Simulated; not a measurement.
Inside a calculation. Model: thermodynamics of metal silicides: hull, first phase, silicon consumed, nucleation and stability against SiO2. Computed by a small Python program that keeps every step. Command: `OMP_NUM_THREADS=1 python calculate.py 3015107 3015108 out.jsonl silphase walk`. One thread of a shared host (Intel(R) Xeon(R) Processor @ 2.30GHz), about 0.01 s of CPU time with the checks. Intermediate numbers are printed to about 6 digits and carried at full precision; extremes and crossings named in words are read from the listed rows.

Entropies of formation of the solids are neglected, so heats stand for free energies. Si fractions: M5Si3 0.3750, MSi 0.5000, MSi2 0.6667.

Inputs (values chosen for the exercise, for a model metal):
```
quantity                                      value          unit
heat of formation of M5Si3                    -17.7  kJ/mol atoms
heat of formation of MSi                      -15.8  kJ/mol atoms
heat of formation of MSi2                     -25.1  kJ/mol atoms
molar volume of M                              9.55      cm^3/mol
molar volume of Si                            12.06      cm^3/mol
Si fraction x_e at the lowest liquidus          0.6             -
metal thickness t                                39            nm
silicon available t_Si                           61            nm
dG of SiO2 at 900 K per mole of O2             -750        kJ/mol
dG of the oxide of M at 900 K per mole of O2   -420        kJ/mol
```

Phases: M5Si3, MSi, MSi2.

volumes of the three phases per mole of M (cm^3/mol): 13.4  16.9  24.9

resistivities of the three phases (microohm cm): 30  15  42

## Which phases are stable

A phase is stable if it lies below every straight line between a phase on its left and one on its right (M and Si at zero). Distance = its heat less the lowest such line, negative for a stable phase.

distance to the lowest tie line (kJ/mol atoms): M5Si3 -3.5812, MSi 5.0714, MSi2 -14.5667

Unstable against decomposition into neighbours: MSi.

## First phase

Effective heat of formation: at the interface the mixture has the Si fraction x_e; the limiting element scales the heat, H_eff = H x_e/x if x_e < x, H (1 - x_e)/(1 - x) otherwise. The rule names the most negative as the first phase; its restriction to congruently melting phases is left out here.

H_eff (kJ/mol atoms): M5Si3 -11.328, MSi -12.640, MSi2 -22.590

most negative H_eff = -22.59 kJ/mol atoms

The rule picks MSi2, ahead of MSi by 9.9 kJ/mol. The rule is empirical and ignores nucleation barriers.

## Thickness, silicon consumed, volume change, sheet resistance

Per phase M_a Si_b, for ample silicon (not limited to t_Si): silicide thickness = t V/V_M; silicon consumed = t (b/a) V_Si/V_M; net volume change = V/(V_M + (b/a) V_Si) - 1; the top surface lies (silicide thickness - silicon consumed) above the old interface; sheet resistance = resistivity/thickness.

Films:
```
phase  thickness (nm)  Si consumed (nm)  volume change (%)  top above old interface (nm)  sheet resistance (ohm)
M5Si3          54.723           29.5502           -20.1716                       25.1724                 5.48220
MSi            69.016           49.2503           -21.7955                       19.7654                 2.17342
MSi2          101.686           98.5005           -26.0469                        3.1853                 4.13037
```

silicon consumed by MSi = 49.2503 nm

sheet resistance of MSi = 2.17342 ohm

For a given sheet resistance the silicon consumed goes as resistivity x (b/a)/V: M5Si3 1.34, MSi 0.888, MSi2 3.37. It is least for MSi, which matters on shallow junctions and thin silicon. All three reactions shrink the total volume.

## End state on a thin silicon layer

Overall Si fraction x0 = (t_Si/V_Si)/(t_Si/V_Si + t/V_M). In equilibrium the two stable phases that bracket x0 share the atoms by the lever rule.

overall Si fraction x0 = 0.553287

End state: M5Si3 + MSi2

share of atoms in the Si-richer phase = 0.611269

## Metal on SiO2

Per mole of O2: M + SiO2 -> oxide of M + (1/b) M_a Si_b has dG = G(oxide of M) - G(SiO2) + ((a + b)/b) H for each silicide; without silicide the last term is absent.

dG without silicide = 330 kJ/mol O2

dG with silicide (kJ/mol O2): M5Si3 282.80, MSi 298.40, MSi2 292.35

lowest dG = 282.8 kJ/mol O2

The metal is stable on SiO2 (a tie line joins them), which helps in self-aligned silicide steps; adhesion to the oxide is then often poor.

## First phase against the interface composition

The formulas are those given above.

H_eff (kJ/mol atoms):
```
x_e      M5Si3      MSi     MSi2  first phase
0.10   -4.7200   -3.160   -3.765        M5Si3
0.20   -9.4400   -6.320   -7.530        M5Si3
0.30  -14.1600   -9.480  -11.295        M5Si3
0.36  -16.9920  -11.376  -13.554        M5Si3
0.42  -16.4256  -13.272  -15.813        M5Si3
0.48  -14.7264  -15.168  -18.072         MSi2
0.54  -13.0272  -14.536  -20.331         MSi2
0.60  -11.3280  -12.640  -22.590         MSi2
0.66   -9.6288  -10.744  -24.849         MSi2
0.75   -7.0800   -7.900  -18.825         MSi2
```

Each phase is a triangle with its apex at its own composition. In order of x_e the first phase is M5Si3, then MSi2. On either side of all three the ranking is that of H/x (Si-poor) or H/(1 - x) (Si-rich).

Checks made by the program: conservation of silicon atoms (relative difference below 1e-10).
